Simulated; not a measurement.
Worked calculation: silicon, its oxide and volatile SiO: active and passive oxidation, oxide removal in vacuum and hydrogen. Computed by a small Python program that keeps every step. Command: `OMP_NUM_THREADS=1 python calculate.py 3014866 3014867 out.jsonl sioeq walk`. One thread of a shared host (Intel(R) Xeon(R) Processor @ 2.30GHz), about 0.01 s of CPU time with the checks. Intermediate numbers are printed to about 6 digits and carried at full precision; extremes and crossings named in words are read from the listed rows.

Ideal gases, pure solids, standard pressure 1e5 Pa; N_Si = 49.9 atoms/nm^3, N_ox = 22.1 SiO2/nm^3, masses SiO 44.085 u and O2 31.998 u.

Inputs (values chosen for the exercise, modelled on the Si-O-H system):
```
quantity                                             value       unit
dH of Si + SiO2 -> 2 SiO(g)                          698.2     kJ/mol
dS of Si + SiO2 -> 2 SiO(g)                            332  J/(mol K)
dH of Si + 2 H2O -> SiO2 + 2 H2                     -408.7     kJ/mol
dS of Si + 2 H2O -> SiO2 + 2 H2                      -66.3  J/(mol K)
temperature T                                         1010          K
total pressure p                                      1000         Pa
oxidant fraction y                                     1.2        ppm
gas diffusivity of the oxidant at 273 K and 1e5 Pa    0.79     cm^2/s
diffusivity ratio D(SiO)/D(oxidant)                   0.79          -
boundary layer delta                                   1.7         cm
oxide thickness d                                      2.8         nm
evaporation coefficient alpha of SiO                 0.011          -
```

Ambient: H2O in hydrogen.

Constants: R = 8.314462618 J/(mol K); u = 1.6605390666e-27 kg; k_B = 1.380649e-23 J/K; e = 1.602176634e-19 C; N_A = 6.02214076e+23 1/mol.

## SiO pressure over Si and SiO2

At the Si/SiO2 contact p_eq(SiO) = 1e5 Pa x exp[-(dH - T dS)/(2 R T)]. Free evaporation: flux = alpha p_eq/sqrt(2 pi M k_B T); two SiO remove one SiO2, so the oxide thins at flux/(2 N_ox).

p_eq(SiO) = 4.13586e-05 Pa

evaporation flux = 0.00568063 1/(nm^2 s)

thinning rate = 1.28521e-04 nm/s

time to remove the oxide in vacuum = 21786.3 s

p_eq rises a decade for each 56 K. Caution: real oxides go by voids that nucleate and spread, which takes longer than uniform thinning.

## Active or passive

At the Si/SiO2 contact p_eq(SiO) = 1e5 Pa x exp[-(dH - T dS)/(2 R T)]. Wagner's model: across one boundary layer the oxidant flows in and SiO out, Si + H2O -> SiO + H2, so p_SiO(surface) = p_ox/ratio of diffusivities. Oxide forms when this reaches p_eq: p_c = [D(SiO)/D(ox)] p_eq. D = D0 (T/273)^1.75 (1e5/p); etch rate when active = D p_ox/(delta k_B T N_Si). The oxidant pressure at the surface is taken as zero. p_ox = y p.

oxidant pressure p_ox = 0.0012 Pa

critical pressure p_c = 3.26733e-05 Pa

p_ox/p_c = 36.7272

etch rate at min(p_ox, p_c) = 0.0129210 nm/min

temperature above which the surface stays bare = 1105.86 K

Passive: oxide covers the surface; the rate given is the largest active one, reached just below p_c.

## Can hydrogen reduce the oxide directly?

Si + 2 H2O = SiO2 + 2 H2 is in equilibrium at p(H2O)/p(H2) = exp[(dH - T dS)/(2 R T)].

equilibrium water fraction = 0.00145642 ppm

p_c over the pressure for direct reduction = 22.4340

Direct reduction needs under 0.0015 ppm of water, whereas the SiO route tolerates 0.033 ppm: a hydrogen bake cleans through SiO, helped by low total pressure.

## Removing the oxide in this ambient

The net loss of SiO is the evaporation flux alpha p_eq/sqrt(2 pi M k_B T) in series with diffusion, D(SiO) p_eq/(delta k_B T) with D(SiO) = ratio x D0 (T/273)^1.75 (1e5/p), less the oxidant supply, p_ox/p_c times that diffusion flux; time = 2 N_ox d/flux; none if the net flux is not positive (shown as 0).

net flux of SiO = 0 1/(nm^2 s)

bake time = 0 s

The oxide cannot be removed at this T.

## The boundary against temperature

The formulas are those given above.

Boundary:
```
T (K)  p_eq(SiO) (Pa)     p_c (Pa)  p_c/p (ppm)  largest etch rate, at p_ox = p_c (nm/min)  state at p_ox
973       8.51185e-06  6.72436e-06  6.72436e-03                                2.58581e-03        passive
1048      1.86726e-04  1.47513e-04  1.47513e-01                                5.99740e-02        passive
1123      2.71170e-03  2.14224e-03  2.14224e+00                                9.17306e-01         active
1198      2.81697e-02  2.22540e-02  2.22540e+01                                1.00026e+01         active
1273      2.22096e-01  1.75456e-01  1.75456e+02                                8.25374e+01         active
1348      1.39160e+00  1.09936e+00  1.09936e+03                                5.39845e+02         active
1423      7.18580e+00  5.67679e+00  5.67679e+03                                2.90313e+03         active
1498      3.14808e+01  2.48699e+01  2.48699e+04                                1.32181e+04         active
```

From 973 to 1498 K the tolerated oxidant rises by 6.6 decades, with the slope dH/2 = 3.62 eV. The given ambient is active in 6 of the eight rows. At 973 K a bare surface needs under 6.7e-6 Pa of oxidant, which is why cool epitaxy needs ultraclean gas, low pressure or high vacuum.

Checks made by the program: van 't Hoff slope (relative difference 1e-10).
